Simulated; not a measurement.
Convergence with the energy grid: electron mobility of a polar semiconductor by Rode's iterative solution of the Boltzmann equation. Computed by a small Python program. Command: `OMP_NUM_THREADS=1 python calculate.py 3018186 3018187 out.jsonl rode sweep`. One thread of a shared host (Intel(R) Xeon(R) Processor @ 2.30GHz), about 0.05 s of CPU time with the checks.

The distribution is f(E) + e F l(E) (-df/dE) cos(theta) for a weak field F, theta counted from the force; l(E) is a mean free path. Elastic processes enter by their momentum rate, polar optical phonons by out- and in-scattering terms. One valley only: where upper valleys lie close, measured mobilities are lower. The density n is prescribed, even where a narrow-gap material would have more intrinsic carriers.

Inputs (values chosen for the exercise, modelled on ZnSe): effective mass m = 0.16 m_0; non-parabolicity alpha = 0.25 1/eV; static permittivity eps_s = 8.7; high-frequency permittivity eps_inf = 5.9; density rho = 5270 kg/m^3; sound velocity v_l = 4680 m/s; acoustic deformation potential D_A = 7.4 eV; optical phonon energy hbar w = 30.8 meV; piezoelectric coupling K = 0.019; electron density n = 1.9e+14 1/cm^3; compensation ratio C = 0.15; temperature T = 300 K; iteration cap = 200.

Band: Kane. Elastic processes: acoustic, piezoelectric, impurity.

Constants: k_B = 8.617333262e-05 eV/K; m_0 = 9.1093837015e-31 kg; e = 1.602176634e-19 C; hbar = 1.054571817e-34 J s; eps_0 = 8.8541878128e-12 F/m; k_B = 1.380649e-23 J/K; hbar = 6.582119569e-16 eV s.

Method:
- Kane band: hbar^2 k^2/(2 m) = E (1 + alpha E), speed v = hbar k/(m (1 + 2 alpha E)), states per spin, volume and energy g(E) = m k (1 + 2 alpha E)/(2 pi^2 hbar^2); overlap factors are set to 1. Masses are multiplied by m_0 and all formulas are in SI units.
- The reduced Fermi level eta = E_F/(k_B T) solves n = 2 Z int g f dE with f = 1/(1 + exp(x - eta)) (Z = 1 unless valleys are given); screening length L_s = sqrt(eps_s eps_0 k_B T/(e^2 dn/deta)), dn/deta = 2 Z int g f (1 - f) dE.
- Integrals over x = E/(k_B T) use 160 Gauss-Legendre points in u = sqrt(x) from 0 to sqrt(max(eta, 0) + 32).
- N_I = n (1 + C)/(1 - C).
- Phonon occupation N_q = 1/(exp(hbar w/(k_B T)) - 1).
- Acoustic deformation potential (elastic, equipartition, absorption and emission together): 1/tau = 2 pi k_B T D_A^2 g(E)/(hbar rho v_l^2).
- Piezoelectric (elastic, unscreened, momentum relaxation): 1/tau = e^2 K^2 k_B T m (1 + 2 alpha E)/(2 pi eps_s eps_0 hbar^3 k), with alpha = 0 for a parabolic band.
- Singly charged impurities, momentum relaxation: 1/tau = N_I e^4 m (1 + 2 alpha E) Phi/(8 pi (eps_s eps_0)^2 hbar^3 k^3), with alpha = 0 for a parabolic band.
- Brooks-Herring: Phi = ln(1 + b) - b/(1 + b), b = 4 k^2 L_s^2.
- Polar optical, unscreened: W = e^2 w (1/eps_inf - 1/eps_s) m (1 + 2 alpha E') ln|(k + k')/(k - k')| / (4 pi eps_0 hbar^2 k), times N_q for absorption (E' = E + hbar w) and N_q + 1 for emission (E' = E - hbar w > 0), with alpha = 0 for a parabolic band; mean cosine of the angle <cos> = (k^2 + k'^2)/(2 k k') - 1/ln|(k + k')/(k - k')|.
- Energy grid E_j = (j + 1/2) hbar w/s, j = 0, 1, ..., up to (max(eta, 0) + 18) k_B T, so that E_j +/- hbar w are grid points; l = 0 beyond the grid; integrals are sums times the spacing.
- With f' = f(E'): out-scattering S_o = sum over absorption and emission of W (1 - f')/(1 - f); nu = sum of elastic rates; the in-scattering weights are c+ = W_abs <cos> (1 - f')/(1 - f) for E' = E + hbar w and c- likewise for emission.
- Iteration: l_new(E) = [v(E) + c+ l(E + hbar w) + c- l(E - hbar w)]/(nu + S_o), from l = 0.
- mu = e sum g v l f (1 - f) / (3 k_B T sum g f) over the grid; stop when mu changes by less than 1e-8 of itself.
- Self-energy RTA: l = v/(nu + S_o), the first iteration. Momentum RTA: l = v/(nu + S_o - c+ v(E + hbar w)/v - c- v(E - hbar w)/v), listed only where the denominator is positive on the whole grid. The polar-only value solves the same system with nu = 0; the elastic value takes l = v/nu.

One run for each value; columns: (1) grid points per phonon energy s; (2) mobility mu (cm^2/(V s)); (3) polar-phonon mobility (cm^2/(V s)); (4) elastic mobility (cm^2/(V s)):
```
(1)     (2)     (3)    (4)
2    510.90  538.61  10542
4    519.91  548.44  10624
6    523.23  552.02  10672
10   525.79  554.77  10706
16   527.11  556.18  10720
24   527.77  556.89  10727
40   528.23  557.38  10731
```

Over the rows, mobility mu (cm^2/(V s)) rises from 511 to 528 (exponent d ln y / d ln x 0.025 between the first rows and 0.0017 between the last); polar-phonon mobility (cm^2/(V s)) rises from 539 to 557 (exponent d ln y / d ln x 0.026 between the first rows and 0.0017 between the last); elastic mobility (cm^2/(V s)) rises from 10540 to 10730 (exponent d ln y / d ln x 0.011 between the first rows and 7.7e-4 between the last). Against the finest grid, mu is off by -3.3 % in the first row and -0.087 % in the last but one.
